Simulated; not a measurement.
# Changing the time t

Model: diffusion-limited precipitation (Ham) of oxygen in silicon, with curvature and internal gettering. Computed by a small Python program. Command: `OMP_NUM_THREADS=1 python calculate.py 3025366 3025367 out.jsonl oxyprecip sweep`. One thread of a shared host (Intel(R) Xeon(R) Processor @ 2.30GHz), about 0.02 s of CPU time with the checks.

N equal spheres grow from a supersaturated solution; each draws the steady flux of an isolated sphere, and the matrix concentration C falls as they grow.

Inputs (values chosen for the exercise, modelled on interstitial oxygen and iron in Czochralski silicon):

| quantity | value | unit |
|---|---|---|
| oxygen concentration C0 | 1e+18 | 1/cm^3 |
| solubility prefactor | 9.9e+22 | 1/cm^3 |
| solubility energy | 1.52 | eV |
| diffusion prefactor | 0.15 | cm^2/s |
| diffusion energy | 2.55 | eV |
| oxygen density in the precipitate C_p | 4.6e+22 | 1/cm^3 |
| interface energy gamma | 0.44 | J/m^2 |
| precipitate density N | 2e+10 | 1/cm^3 |
| starting radius r0 | 2.6 | nm |
| temperature T | 850 | C |

Constants: k_B = 8.617333262e-05 eV/K; k_B = 1.380649e-23 J/K.

Method:
- C* and D are prefactor x exp(-energy/(k_B T)); S = C0/C*; capillary length l = 2 gamma/(C_p k_B T); critical radius r_c = l/ln S (strain ignored).
- Temperatures in kelvin are T(C) + 273.15.
- dr/dt = D (C - C* exp(l/r))/(C_p r), C = C0 - (4 pi/3) N C_p (r^3 - r0^3), integrated adaptively (tolerance 1e-10); oxygen precipitated = C0 - C, its share of the excess = (C0 - C)/(C0 - C*).

One run for each value:

| time t (h) | radius r (nm) | oxygen precipitated (1/cm^3) | share of the excess precipitated |
|---|---|---|---|
| 0.1 | 2.755 | 1.2815e+13 | 1.3009e-05 |
| 0.3 | 3.041 | 4.0590e+13 | 4.1206e-05 |
| 1 | 3.880 | 1.5733e+14 | 1.5972e-04 |
| 3 | 5.628 | 6.1927e+14 | 6.2868e-04 |
| 10 | 9.480 | 3.2158e+15 | 3.2647e-03 |
| 30 | 15.973 | 1.5638e+16 | 1.5876e-02 |
| 100 | 28.460 | 8.8768e+16 | 9.0116e-02 |
| 300 | 45.762 | 3.6924e+17 | 3.7485e-01 |
| 1000 | 61.483 | 8.9560e+17 | 9.0921e-01 |

Over the rows, radius r (nm) rises from 2.75 to 61.5 (exponent d ln y / d ln x 0.090 between the first rows and 0.25 between the last); oxygen precipitated (1/cm^3) rises from 1.28e13 to 8.96e17 (exponent d ln y / d ln x 1.0 between the first rows and 0.74 between the last); share of the excess precipitated rises from 1.30e-5 to 0.909 (exponent d ln y / d ln x 1.0 between the first rows and 0.74 between the last).
